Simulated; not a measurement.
Changing the temperature T: Schottky barrier with interface states (Cowley-Sze model), image lowering and contact resistance. Computed by a small Python program. Command: `OMP_NUM_THREADS=1 python calculate.py 3022063 3022064 out.jsonl pinning sweep`. One thread of a shared host (Intel(R) Xeon(R) Processor @ 2.30GHz), about 0.02 s of CPU time with the checks.

An n-type semiconductor under a metal. The barrier lies between the Schottky-Mott limit phi_M - chi and the Bardeen limit E_g - E_n, E_n being the neutrality level of the interface states; the space-charge term of the full Cowley-Sze expression is left out.

Inputs (values chosen for the exercise, with gap, mass and screening modelled on ZnO):

| quantity | value | unit |
|---|---|---|
| gap E_g | 3.33 | eV |
| electron affinity chi | 4.37 | eV |
| metal work function phi_M | 4.97 | eV |
| neutrality level E_n above the valence band | 1.86 | eV |
| interface-state density D | 1.4e+13 | cm^-2 eV^-1 |
| dipole layer thickness delta | 0.57 | nm |
| dipole layer constant eps_i | 4 | - |
| dielectric constant eps_s | 7.99 | - |
| electron mass m_e | 0.275 | m_0 |
| valleys M_c | 1 | - |
| donor density N | 2e+18 | cm^-3 |
| reverse bias V_r | 1.3 | V |

Pinning factor from: interface states.

Constants: e = 1.602176634e-19 C; eps_0 = 8.8541878128e-12 F/m; k_B = 8.617333262e-05 eV/K; m_0 = 9.1093837015e-31 kg; k_B = 1.380649e-23 J/K; h = 6.62607015e-34 J s; hbar = 1.054571817e-34 J s.

Method:
- S = 1/(1 + e^2 D delta/(eps_i eps_0)); for D per eV, e^2 D is the number e x D in SI units, with 1 cm^-2 = 1e4 m^-2.
- phi_B = S (phi_M - chi) + (1 - S)(E_g - E_n); the hole barrier is E_g - phi_B.
- N_c = 2 M_c (2 pi m_e k_B T/h^2)^(3/2); xi = E_c - E_F solves N = N_c F_1/2(-xi/k_B T) (bisection; full ionisation).
- F_1/2(eta) = (2/sqrt(pi)) int_0^infinity sqrt(x)/(1 + exp(x - eta)) dx, by the trapezoid rule in t = sqrt(x) with step 0.02 up to t = 12 (for eta < -12 by exp(eta) - exp(2 eta)/2^(3/2)).
- V_bi = phi_B - xi; W = sqrt(2 eps_s eps_0 (V_bi + V_r - k_B T/e)/(e N)); field at the metal E_m = e N W/(eps_s eps_0); image lowering sqrt(e E_m/(4 pi eps_s eps_0)).
- A* = 4 pi e m_e M_c k_B^2/h^3 (a simple valley count); J_s = A* T^2 exp(-phi/k_B T).
- J_0 uses phi_B; the reverse current uses phi_B less the image lowering, times 1 - exp(-V_r/k_B T).
- E_00 = (e hbar/2) sqrt(N/(m_e eps_s eps_0)), E_0 = E_00 coth(E_00/k_B T); scaling form of the contact resistivity rho_c = (k_B/(e A* T)) exp(phi_B/E_0), which is the thermionic result when E_00 << k_B T and keeps only the leading exponential of tunnelling when E_00 >> k_B T; image lowering is left out of it.

One run for each value:

| temperature T (K) | J_0 (A/cm^2) | contact resistivity rho_c (ohm cm^2) | E_00/k_B T |
|---|---|---|---|
| 200 | 1.538e-15 | 7.251e+07 | 1.028 |
| 250 | 3.695e-11 | 6.210e+05 | 0.822 |
| 300 | 3.290e-08 | 1.137e+04 | 0.685 |
| 350 | 4.414e-06 | 4.224e+02 | 0.587 |
| 400 | 1.803e-04 | 2.805e+01 | 0.514 |
| 450 | 3.322e-03 | 2.950e+00 | 0.457 |
| 500 | 3.494e-02 | 4.457e-01 | 0.411 |

Describe and explain the trends.

Over the rows, J_0 (A/cm^2) rises from 1.54e-15 to 0.0349 (exponent d ln y / d ln x 45 between the first rows and 22 between the last); contact resistivity rho_c (ohm cm^2) falls from 7.25e7 to 0.446 (exponent d ln y / d ln x -21 between the first rows and -18 between the last); E_00/k_B T falls from 1.03 to 0.411 (exponent d ln y / d ln x about -1.00 throughout). A Richardson plot, ln(J_0/T^2) against 1/(k_B T), has slope -0.8308 eV, minus the barrier.

Caution (rows 200): the semiconductor is degenerate: the k_B T/e term in W and the parabolic band are then rough. Caution (all rows): E_00 = (e hbar/2) sqrt(N/(m_e eps_s eps_0)) is above 0.3 k_B T, so tunnelling through the barrier adds to the thermionic currents, most of all under reverse bias. Caution (rows 200, 250, 300, 350, 400): outside the thermionic regime the prefactor of rho_c is only an order-of-magnitude estimate.
